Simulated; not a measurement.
Inside a calculation. Model: photoconductance decay in a wafer: bulk and surface recombination modes, and iron detection by pair splitting. Computed by a small Python program that keeps every step. Command: `OMP_NUM_THREADS=1 python calculate.py 3110024 3110025 out.jsonl pcd walk`. One thread of a shared host (Intel(R) Xeon(R) Processor @ 2.30GHz), about 0.01 s of CPU time with the checks. Intermediate numbers are printed to about 6 digits and carried at full precision; extremes and crossings named in words are read from the listed rows.

Both faces of the wafer have the same S; injection is low and all coefficients are constant. x runs from -W/2 to W/2.

Inputs (values chosen for the exercise, modelled on p-type silicon):
```
quantity                                   value         unit
thickness W                                  300   micrometre
diffusivity D                               28.8       cm^2/s
bulk lifetime tau_b without iron              82  microsecond
surface recombination velocity S             670         cm/s
absorption coefficient alpha                 340         1/cm
iron density [Fe]                        1.1e+12       1/cm^3
electron cross section of Fe_i           3.3e-15         cm^2
effective electron cross section of FeB  7.9e-16         cm^2
thermal velocity v_th                    1.1e+07         cm/s
boron density N_A                        1.8e+15       1/cm^3
storage temperature T                        285            K
```

Constants: k_B = 8.617333262e-05 eV/K.

## Newton steps for the first mode

h = S W/(2 D). Solve f(b) = b sin b - h cos b = 0 from b = (pi/2) sqrt(h/(h + pi^2/4)), with f'(b) = (1 + h) sin b + b cos b; four steps.

h = 0.348958

Steps:
```
step         b  residual f(b)
0     0.552920   -6.58177e-03
1     0.558503    2.65598e-05
2     0.558481    4.23534e-10
3     0.558481              0
4     0.558481              0
```

## Decay rates of the even modes

Even modes cos(a x) obey b tan b = S W/(2 D) with b = a W/2, odd modes sin(a x) obey -b cot b = S W/(2 D); each decays at the rate 1/tau_b + D a^2.

The first four even modes: b, surface rate and decay time:
```
n      b_n  surface rate D a^2 (1/s)  decay time (microsecond)
0  0.55848               3.99233e+04                   19.1871
1  3.24860               1.35084e+06                    0.7337
2  6.33819               5.14209e+06                    0.1940
3  9.46164               1.14589e+07                    0.0872
```

## Effective lifetime

tau_eff is the decay time of the first mode. The surface time is 1/(D a^2) of that mode; shortcuts for it are W/(2 S), W^2/(pi^2 D) and their sum, whose error is sum/surface time - 1.

tau_eff = 19.1871 microsecond

surface time = 25.0480 microsecond

W/(2 S) = 22.3881 microsecond

W^2/(pi^2 D) = 3.16629 microsecond

error of the sum = 2.02136 %

tau_eff/tau_b = 0.233989

The surfaces are slow against diffusion, so W/(2 S) is the larger part. tau_eff is only 0.23 of tau_b, so it understates the bulk lifetime.

## Weights of the modes

Light from one face makes n(x, 0) proportional to exp(-alpha (x + W/2)). Only even modes carry the thickness average: weight c_n = [sin b/b] int n cos(a x) dx / (int cos^2(a x) dx x mean n), with int exp(-alpha (x + W/2)) cos(a x) dx = [alpha cos b (1 - E) + a sin b (1 + E)]/(alpha^2 + a^2), E = exp(-alpha W), and int cos^2 = W/2 + sin(2 b)/(2 a).

weights c_0 to c_5: 0.941489  0.048117  0.007210  0.001865  0.000660  0.000286

## The decay curve

Mean density = sum_n c_n exp(-t/tau_n) over 60 modes; the local decay time is -1/(d ln n/dt).

Decay:
```
t / (W^2/(pi^2 D))  t (microsecond)  mean density/start  local decay time (microsecond)
0.02                        0.06333            0.988860                          6.5210
0.05                        0.15831            0.976050                          7.9979
0.10                        0.31663            0.958791                          9.7125
0.20                        0.63326            0.931497                         12.1641
0.50                        1.58314            0.872487                         16.5328
1.00                        3.16629            0.798907                         18.8065
2.00                        6.33257            0.676837                         19.1810
```

The local decay time goes from 6.52 to 19.2 microsecond against tau_eff = 19.2. Early on higher modes speed the decay, so a fit must start late.

## Iron from pair splitting

Low-injection rates add: 1/tau = 1/tau_eff + v_th sigma [Fe], with sigma of FeB before and of Fe_i after the pairs are split; [Fe] = C (1/tau_after - 1/tau_before), C = 1/(v_th (sigma_i - sigma_FeB)); a 1 % change needs about [Fe] = 0.01 C/tau_eff. The value for FeB is an effective one that includes re-emission from its level.

lifetime with pairs = 16.2134 microsecond

lifetime after splitting = 10.8638 microsecond

factor C = 3.62188e+13 microsecond/cm^3

drop of the lifetime = 32.9946 %

[Fe] for a 1 % change at this tau_eff = 1.88766e+10 1/cm^3

The other recombination paths cancel in the difference of rates, but they set how large the change is: 33 % is easy to see.

## Pairs form again

Association time tau_a = 5.7e5 (T/N_A) exp(0.66 eV/(k_B T)) s with T in K and N_A in 1/cm^3 (an empirical form); the unpaired share is exp(-t/tau_a).

tau_a = 705.279 min

time until 5 % have paired = 2170.57 s

time until 99 % have paired = 54.1322 h

Checks made by the program: Newton steps against bracketing (relative difference below 1e-10); sum of 400 weights (relative difference 1e-09).
